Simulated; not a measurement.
# From tunnel current density back to reverse bias V_R

Model: band-to-band tunnelling and avalanche in a reverse-biased abrupt junction. Computed by a small Python program. Command: `OMP_NUM_THREADS=1 python calculate.py 3008549 3008550 out.jsonl zener inv`. One thread of a shared host (Intel(R) Xeon(R) Processor @ 2.30GHz), about 0.01 s of CPU time with the checks.

Direct Kane tunnelling in the local field (for indirect gaps the mass is an effective fit) and one ionisation coefficient for both carriers. N is the doping of the light side, or N_A N_D/(N_A + N_D) for the symmetric junction; the built-in voltage is taken as E_g/e.

Inputs (values chosen for the exercise, modelled on GaAs):
```
quantity                                     value    unit
band gap at 300 K, E_g                        1.42      eV
gap narrowing with temperature, -dE_g/dT      0.49   meV/K
reduced tunnelling mass m_r                  0.054     m_0
permittivity eps                              12.9       -
ionisation prefactor a                       3e+06    1/cm
ionisation field at 300 K, b              1.95e+06    V/cm
relative rise of b with temperature              4  1e-4/K
effective doping N                         6.7e+17  1/cm^3
temperature T                                  350       K
```

Junction: one-sided.

Constants: eps_0 = 8.8541878128e-12 F/m; e = 1.602176634e-19 C; m_0 = 9.1093837015e-31 kg; hbar = 1.054571817e-34 J s.

Method:
- E_g(T) = E_g - (T - 300 K)(-dE_g/dT); b(T) = b [1 + (rise)(T - 300 K)]; w = sqrt(2 eps eps_0 (V_R + E_g/e)/(e N)); F_m = 2 (V_R + E_g/e)/w; the field falls linearly from F_m to 0 across w.
- Kane: G(F) = A F^2 exp(-B/F), A = e^2 sqrt(m_r)/(18 pi hbar^2 sqrt(E_g)), B = pi sqrt(m_r) E_g^(3/2)/(2 e hbar), SI units; J = e int G dx x V_R/(V_R + E_g/e), the last factor making J vanish at zero bias; int G dx = (w/F_m) int_0^F_m G dF by 64 Gauss-Legendre points.
- Avalanche: I = (w/F_m) int_0^F_m a exp(-b/F) dF by 64 Gauss-Legendre points, M = 1/(1 - I), breakdown at I = 1.

Question. A run gave the result below. Find the reverse bias V_R, known to lie between 0.63 and 1.7 V.

tunnel current density = 3.875962e-09 A/cm^2

Answer.

Each step takes the trial c = (a f_b - b f_a)/(f_b - f_a), f being the result less the target and a, b, c the logarithms of the listed values; c replaces end b, the old b replaces a if the sign of f changed, and otherwise f_a is halved.

Scan of the range:
```
reverse bias V_R (V)  tunnel current density (A/cm^2)
0.630                                     2.75839e-10
0.743                                     8.82253e-10
0.877                                     3.08747e-09
1.030                                     1.12351e-08
1.220                                     4.72037e-08
1.440                                     2.05822e-07
1.700                                     9.50697e-07
```

False position (Illinois rule, in the logarithm of the input) inside the bracket:
```
step    end a    end b     trial  tunnel current density (A/cm^2)
1     0.87700  1.03000  0.890755                      3.48729e-09
2     1.03000  0.89075  0.897269                      3.69279e-09
3     1.03000  0.89727  0.903158                      3.88811e-09
4     0.89727  0.90316  0.902791                      3.87565e-09
5     0.90316  0.90279  0.902800                      3.87596e-09
6     0.90316  0.90280  0.902800                      3.87596e-09
7     0.90280  0.90280  0.902800                      3.87596e-09
```

Tunnel current density rises at every point of a 13-point scan of the range (every second point is shown), so one value fits; it is bracketed by 0.877 and 1.03. Answer: reverse bias V_R = 0.9028 V.
